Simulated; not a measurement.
Inside a calculation. Model: time-domain thermoreflectance: layered heat flow under a modulated pulse train, and what the signal ratio measures. Computed by a small Python program that keeps every step. Command: `OMP_NUM_THREADS=1 python calculate.py 3112946 3112947 out.jsonl tdtr walk`. One thread of a shared host (Intel(R) Xeon(R) Processor @ 2.30GHz), about 0.1 s of CPU time with the checks. Intermediate numbers are printed to about 5 digits and carried at full precision; extremes and crossings named in words are read from the listed rows.

Pulses repeat at 80 MHz; heat is laid down at the surface, all layers are isotropic.

Inputs (values chosen for the exercise, modelled on aluminium on GaAs): metal thickness d = 91 nm; metal conductivity = 140 W/(m K); metal heat capacity = 2.42 MJ/(m^3 K); boundary conductance G under the metal = 150 MW/(m^2 K); substrate conductivity kappa = 43.3 W/(m K); substrate heat capacity C = 1.75 MJ/(m^3 K); modulation frequency f = 10 MHz; spot radius w (1/e^2, pump and probe) = 13 micrometre; delay t = 1900 ps.

Stack: metal, substrate.

## Length and time scales

Penetration depth sqrt(kappa/(pi f C)); effusivity sqrt(kappa C); cooling time of the metal d C_m/G; Kapitza length kappa/G.

penetration depth = 0.88746 micrometre

effusivity = 8704.9 W s^(1/2)/(m^2 K)

cooling time of the metal = 1468.1 ps

Kapitza length = 288.67 nm

depth over spot radius = 0.068266

## Impedance at k = 0 and the modulation frequency

For radial wave number k and angular frequency W each layer has u = sqrt(4 pi^2 k^2 + i W C/kappa) and gamma = kappa u. Surface impedance from below: Z = 1/gamma for the substrate; a layer of thickness L maps Z to (Z + tanh(u L)/gamma)/(1 + gamma Z tanh(u L)); a boundary adds 1/G. Take k = 0 and W = 2 pi f.

Z of the substrate = 10.248-10.248i m^2 K/GW

Z at the surface = 12.996-11.629i m^2 K/GW

## Response at the modulation frequency

Response per absorbed watt H(W) = 2 pi int_0^(2/w) Z(k, W) exp(-pi^2 k^2 w^2) k dk by 20 Gauss-Legendre points.

H(2 pi f) = 0.024547-0.021701i K/mW

phase of H(2 pi f) = -41.479 degrees

## Signal at one delay

Signal: X + iY = sum_(m = -M..M) H(2 pi (f + m f_r)) exp(i 2 pi m f_r t) exp(-pi (m/M)^2 x 4), f_r = 80 MHz, M = 4000, with H(-W) the complex conjugate of H(W); V_in = X, V_out = Y, ratio = -V_in/V_out.

V_in = 0.048971 K/mW

V_out = -0.023203 K/mW

ratio -V_in/V_out = 2.1106

## Ratio and sensitivities against delay

Sensitivity S = ln(ratio'/ratio)/ln(1.01) for a rise of one input by 1 %.

Ratio and sensitivities:
```
t (ps)   ratio  S to kappa    S to G    S to d   S to C     S to w
100     5.4443     0.45166   0.08224  -0.91017  0.44606  -0.022205
200     5.0027     0.43503   0.03736  -0.86157  0.42943  -0.021570
400     4.3264     0.40456  -0.02928  -0.73729  0.39893  -0.020555
800     3.4044     0.35466  -0.11467  -0.55482  0.34886  -0.019228
1500    2.4593     0.29039  -0.19272  -0.35016  0.28405  -0.018141
2500    1.7267     0.22709  -0.23731  -0.18031  0.21973  -0.017959
4000    1.1431     0.16740  -0.25054  -0.04841  0.15803  -0.019382
```

The largest sensitivity in size at 100 ps is to d (-0.91). The sensitivity to G changes sign between 200 and 400 ps, which helps to separate G from inputs whose sensitivity keeps its sign. kappa and C enter almost alike, through the effusivity. At 400 ps an error of 3 % in d passes on as 5 % in kappa.

Checks made by the program: steady rise of a bare substrate, 1/(2 sqrt(pi) w kappa), from the same quadrature (relative difference below 1e-10).
